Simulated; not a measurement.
Gas equilibrium in the Si-H-Cl system over solid silicon: deposition, etching and selectivity. Changing the pressure p. Computed by a small Python program. Command: `OMP_NUM_THREADS=1 python calculate.py 3017569 3017570 out.jsonl sicl sweep`. One thread of a shared host (Intel(R) Xeon(R) Processor @ 2.30GHz), about 0.3 s of CPU time with the checks.

Ideal gas over pure silicon; species H2, HCl, SiCl4, SiHCl3, SiH2Cl2, SiCl2; Cl2 and SiH4 are negligible. Pressures in bar.

Inputs (values chosen for the exercise, modelled on the Si-H-Cl system):
```
quantity                       value  unit
temperature T                   1350     K
source per H2 in the feed y_s   0.19     -
HCl per H2 in the feed y_h         0     -
start: log10 p(HCl)/bar           -3     -
largest number of steps           60     -
```

Silicon source: SiH2Cl2.

dH of formation from Si, H2, Cl2 (kJ/mol): HCl -94.21, SiCl4 -661.6, SiHCl3 -500.2, SiH2Cl2 -323.6, SiCl2 -171.9

dS of formation (J/(mol K)): HCl 6, SiCl4 -128, SiHCl3 -105, SiH2Cl2 -91.4, SiCl2 36.1

Constants: R = 8.314462618 J/(mol K).

Method:
- Per H2: Cl = 2 y_s + y_h, H = 2 + 2 y_s + y_h, Si = y_s. Cl/H is conserved; Si/Cl is not.
- K_i = exp[-(dH_i - T dS_i)/(R T)]. Eliminating Cl2 with HCl, a species SiH_a Cl_c has p = K_i K_HCl^(-c) p(HCl)^c p(H2)^((a - c)/2) =: Q_i p(HCl)^c p(H2)^((a - c)/2).
- Two unknowns: for a trial p(HCl), p(H2) follows from the sum of pressures = p; the residual is r = log10[(sum c p)/(2 p(H2) + sum a p)] - log10(Cl/H), the sums running over all species with c chlorine and a hydrogen atoms, HCl included.
- Newton steps in log10 p(HCl) with a backward difference of 1e-6; where no p(H2) fits (a dash) the trial is lowered by 0.5 and later steps stay below it, by halving; the larger root for p(H2) is taken; stop at |r| < 1e-10.
- (Si/Cl) in equilibrium = sum of silicon species/(sum c p). Yield = 1 - (Si/Cl)eq/(Si/Cl)feed: positive for deposition, negative for etching. The feed is at the boundary when y_s/(Cl per H2) equals the equilibrium ratio.

One run for each value:
```
pressure p (bar)  equilibrium yield  Si/Cl in equilibrium  share of chlorine as HCl
0.003                        0.4457                0.2772                    0.4350
0.008                        0.4512                0.2744                    0.4251
0.022                        0.4623                0.2688                    0.4034
0.058                        0.4770                0.2615                    0.3673
0.16                         0.4897                0.2552                    0.3162
0.42                         0.4922                0.2539                    0.2625
1.1                          0.4835                0.2583                    0.2110
3                            0.4641                0.2679                    0.1637
```

What does the table show?

Over the rows, equilibrium yield goes from 0.446 through a maximum among these rows, 0.492 at 0.420, to 0.464; Si/Cl in equilibrium goes from 0.277 through a minimum among these rows, 0.254 at 0.420, to 0.268; share of chlorine as HCl falls from 0.435 to 0.164 (exponent d ln y / d ln x -0.023 between the first rows and -0.25 between the last).

Extremes, crossings and ranges named in words are read from the listed rows.
